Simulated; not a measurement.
Inside a calculation. Model: silicon, its oxide and volatile SiO: active and passive oxidation, oxide removal in vacuum and hydrogen. Computed by a small Python program that keeps every step. Command: `OMP_NUM_THREADS=1 python calculate.py 3002231 3002232 out.jsonl sioeq walk`. One thread of a shared host (Intel(R) Xeon(R) Processor @ 2.30GHz), about 0.01 s of CPU time with the checks. Intermediate numbers are printed to about 6 digits and carried at full precision; extremes and crossings named in words are read from the listed rows.

Ideal gases, pure solids, standard pressure 1e5 Pa; N_Si = 49.9 atoms/nm^3, N_ox = 22.1 SiO2/nm^3, masses SiO 44.085 u and O2 31.998 u.

Inputs (values chosen for the exercise, modelled on the Si-O-H system):

| quantity | value | unit |
|---|---|---|
| dH of Si + SiO2 -> 2 SiO(g) | 696.6 | kJ/mol |
| dS of Si + SiO2 -> 2 SiO(g) | 341 | J/(mol K) |
| temperature T | 1120 | K |
| total pressure p | 5000 | Pa |
| oxidant fraction y | 3.5 | ppm |
| gas diffusivity of the oxidant at 273 K and 1e5 Pa | 0.19 | cm^2/s |
| diffusivity ratio D(SiO)/D(oxidant) | 0.78 | - |
| boundary layer delta | 0.32 | cm |
| oxide thickness d | 2.1 | nm |
| evaporation coefficient alpha of SiO | 0.0028 | - |

Ambient: O2 in an inert gas.

Constants: R = 8.314462618 J/(mol K); u = 1.6605390666e-27 kg; k_B = 1.380649e-23 J/K; e = 1.602176634e-19 C; N_A = 6.02214076e+23 1/mol.

## SiO pressure over Si and SiO2

At the Si/SiO2 contact p_eq(SiO) = 1e5 Pa x exp[-(dH - T dS)/(2 R T)]. Free evaporation: flux = alpha p_eq/sqrt(2 pi M k_B T); two SiO remove one SiO2, so the oxide thins at flux/(2 N_ox).

p_eq(SiO) = 0.00459313 Pa

evaporation flux = 0.152495 1/(nm^2 s)

thinning rate = 0.00345012 nm/s

time to remove the oxide in vacuum = 608.674 s

p_eq rises a decade for each 69 K. Caution: real oxides go by voids that nucleate and spread, which takes longer than uniform thinning.

## Active or passive

At the Si/SiO2 contact p_eq(SiO) = 1e5 Pa x exp[-(dH - T dS)/(2 R T)]. Wagner's model: across one boundary layer the oxidant flows in and SiO out, 2 Si + O2 -> 2 SiO, so p_SiO(surface) = 2 p_ox/ratio of diffusivities. Oxide forms when this reaches p_eq: p_c = (1/2) [D(SiO)/D(ox)] p_eq. D = D0 (T/273)^1.75 (1e5/p); etch rate when active = 2 D p_ox/(delta k_B T N_Si). The oxidant pressure at the surface is taken as zero. p_ox = y p.

oxidant pressure p_ox = 0.0175 Pa

critical pressure p_c = 0.00179132 Pa

p_ox/p_c = 9.76932

etch rate at min(p_ox, p_c) = 0.391231 nm/min

temperature above which the surface stays bare = 1192.68 K

Passive: oxide covers the surface; the rate given is the largest active one, reached just below p_c.

## Removing the oxide in this ambient

The net loss of SiO is the evaporation flux alpha p_eq/sqrt(2 pi M k_B T) in series with diffusion, D(SiO) p_eq/(delta k_B T) with D(SiO) = ratio x D0 (T/273)^1.75 (1e5/p), less the oxidant supply, p_ox/p_c times that diffusion flux; time = 2 N_ox d/flux; none if the net flux is not positive (shown as 0).

net flux of SiO = 0 1/(nm^2 s)

bake time = 0 s

The oxide cannot be removed at this T.

## The boundary against temperature

The formulas are those given above.

Boundary:

| T (K) | p_eq(SiO) (Pa) | p_c (Pa) | p_c/p (ppm) | largest etch rate, at p_ox = p_c (nm/min) | state at p_ox |
|---|---|---|---|---|---|
| 973 | 1.61444e-05 | 6.29631e-06 | 1.25926e-03 | 1.23742e-03 | passive |
| 1048 | 3.51664e-04 | 1.37149e-04 | 2.74298e-02 | 2.84977e-02 | passive |
| 1123 | 5.07578e-03 | 1.97955e-03 | 3.95911e-01 | 4.33210e-01 | passive |
| 1198 | 5.24462e-02 | 2.04540e-02 | 4.09080e+00 | 4.69859e+00 | active |
| 1273 | 4.11546e-01 | 1.60503e-01 | 3.21006e+01 | 3.85879e+01 | active |
| 1348 | 2.56782e+00 | 1.00145e+00 | 2.00290e+02 | 2.51329e+02 | active |
| 1423 | 1.32097e+01 | 5.15177e+00 | 1.03035e+03 | 1.34650e+03 | active |
| 1498 | 5.76757e+01 | 2.24935e+01 | 4.49870e+03 | 6.10995e+03 | active |

From 973 to 1498 K the tolerated oxidant rises by 6.6 decades, with the slope dH/2 = 3.61 eV. The given ambient is active in 5 of the eight rows. At 973 K a bare surface needs under 6.3e-6 Pa of oxidant, which is why cool epitaxy needs ultraclean gas, low pressure or high vacuum.

Checks made by the program: van 't Hoff slope (relative difference below 1e-10).
